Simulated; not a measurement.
What moves the results: delta-doped layer in the Thomas-Fermi potential. A value that a table varies takes the place of the one given here.

All donors ionised in the plane z = 0, zero temperature, energies from the Fermi level EF of the Thomas-Fermi model, which lies at the bulk band edge; c = hbar^2/2m0, q = e^2/(4 pi eps0). gv = 1 equivalent valley, m_d = sqrt(m3^3/mz) in the plane. With n = (gv/3 pi^2)(m3 (-V)/c)^(3/2) and V'' = -(4 pi q/eps) n for z > 0, the solution is V = -b/(|z| + z0)^4 with sqrt(b) = 20/K, K = (4 pi q/eps)(gv/3 pi^2)(m3/c)^(3/2), and z0^5 = 4b/(e F0), e F0 = 2 pi q N/eps; 1e13/cm^2 = 1e-3/angstrom^2. Exchange and correlation are left out.

Subbands solve -(c/m_z) psi'' + V psi = E psi on 1280 points of spacing z0/80; up to ten levels for each group, kept if bound with an rms width below 2.5 z0.

Constants: hbar^2/2m0 = 3.80998211 eV angstrom^2; e^2/(4 pi eps0) = 14.39964547 eV angstrom.

Values chosen for the exercise (near those of a delta-doped layer in GaAs; not measured data): m3 = 0.065 m0 (density-of-states mass of a valley); mz = 0.065 m0 (mass along z); eps = 12.7 (dielectric constant); Nl = (0.082, 0.16, 0.33, 0.57, 0.98, 1.6, 2.6) x 1e13/cm^2 (sheet densities); N = 0.82 x 1e13/cm^2 (donor sheet density).

## Doping density

The well, the lowest level and the filling anew; at zero temperature n_i = g m_d (mu - E_i)/(2 pi c), with mu fixed by sum n_i = N.

Results:
```
N (1e13/cm^2),z0 (angstrom),depth (eV),lowest (eV),next - lowest (eV),occupied,share of lowest (%)
0.082,298.8,0.0436,-0.0228,0.0169,3,75.3
0.16,261.4,0.0745,-0.0412,0.0285,4,69.7
0.33,226.2,0.1329,-0.0777,0.0495,5,63.8
0.57,202.8,0.2058,-0.1250,0.0748,5,59.5
0.98,181.9,0.3175,-0.1997,0.1121,6,55.3
1.6,164.9,0.4700,-0.3045,0.1611,7,51.6
2.6,149.7,0.6931,-0.4616,0.2301,7,48.2
```

The depth grows as N^(4/5) and z0 shrinks as N^(-1/5): factors 15.9 and 2.00 for 32 times the doping. The lowest level deepens faster, with exponent 0.87, since the zero-point energy takes a smaller share of a deeper well (48 % falling to 33 %). The number of occupied subbands is 3 in the first row and 7 in the last. Depths beyond about 0.5 eV stretch parabolic valleys past their range. In GaAs depths above 0.3 eV reach the L valleys, and Si donors saturate near 1e13/cm^2.

## What each parameter does

z0, depth, lowest level and its rms width. Each row changes one parameter from the base and keeps the others.

Results:
```
case,z0 (angstrom),depth (eV),lowest (eV),rms z (angstrom)
base,188.53,0.2753,-0.1712,23.80
N = 0.492 x 1e13/cm^2,208.81,0.1830,-0.1100,28.74
eps = 11.4,176.70,0.2875,-0.1763,23.13
m3 = 0.075 m0,173.02,0.2527,-0.1505,24.37
mz = 0.055 m0,188.53,0.2753,-0.1665,25.54
```

The largest shifts from the base row, up to three for each result and ties (the steps differ in size, so this ranks the rows, not the parameters). z0 (angstrom): N +20.28, m3 -15.51, eps -11.83; unchanged at the printed digits by mz. depth (eV): N -0.0924, m3 -0.0227, eps +0.0122; unchanged at the printed digits by mz. lowest (eV): N +0.0612, m3 +0.0207, eps -0.0051. rms z (angstrom): N +4.94, mz +1.74, eps -0.67.

A small program: `OMP_NUM_THREADS=1 python calculate.py 1282507 1282508 out.jsonl`; about 0.09 s, one thread, shared Intel(R) Xeon(R) Processor @ 2.30GHz.
